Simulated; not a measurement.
Charge stability of a double quantum dot, constant-interaction model with a charge sensor: one step of the calculation.

Capacitance matrix C = [[C1, -Cm], [-Cm, C2]], C1 = G1 + X1 + Cm + L1, C2 = G2 + X2 + Cm + L2. Gate charges n1 = (G1 V1 + X1 V2)/q, n2 = (X2 V1 + G2 V2)/q. The state (N1, N2) has U = (1/2) d^T E d with d = (N1 - n1, N2 - n2) and E = q^2 C^(-1). Leads at 0 V; no tunnel coupling, spin or level spacing. The sensor reads s1 <N1> + s2 <N2>.

Problem. Charging energies and lever arms. E = q^2 C^(-1) holds EC1, EC2 on the diagonal and ECm off it; the lever arms are A = C^(-1) [[G1, X1], [X2, G2]] (row: dot, column: gate).

Values chosen for this exercise: gate 1 to dot 1 G1 = 2.9 aF; gate 2 to dot 2 G2 = 3.4 aF; gate 2 to dot 1 X1 = 0.37 aF; gate 1 to dot 2 X2 = 0.14 aF; between the dots Cm = 3.6 aF; dot 1 to leads and ground L1 = 16 aF; dot 2 to leads and ground L2 = 16 aF; voltage of gate 1 V1 = 85.9 mV; voltage of gate 2 V2 = 48.4 mV.

Constants: q = 1.602176634e-19 C. Results are converted to the units shown.

Wanted: C; E; lever arms; gate charges.

Solution.

C (aF):

|  | 1 | 2 |
|---|---|---|
| 1 | 22.87 | -3.6 |
| 2 | -3.6 | 23.14 |

E (meV):

|  | 1 | 2 |
|---|---|---|
| 1 | 7.181 | 1.117 |
| 2 | 1.117 | 7.098 |

lever arms (eV/V):

|  | 1 | 2 |
|---|---|---|
| 1 | 0.1310 | 0.0403 |
| 2 | 0.0264 | 0.1532 |

gate charges: n1 1.667, n2 1.102

ECm is 15.6 % of the geometric mean of EC1 and EC2.

A small program, `OMP_NUM_THREADS=1 python calculate.py 2470023 2470024 out.jsonl`; Intel Xeon 2.30GHz, shared host, one thread, about 0.01 s.
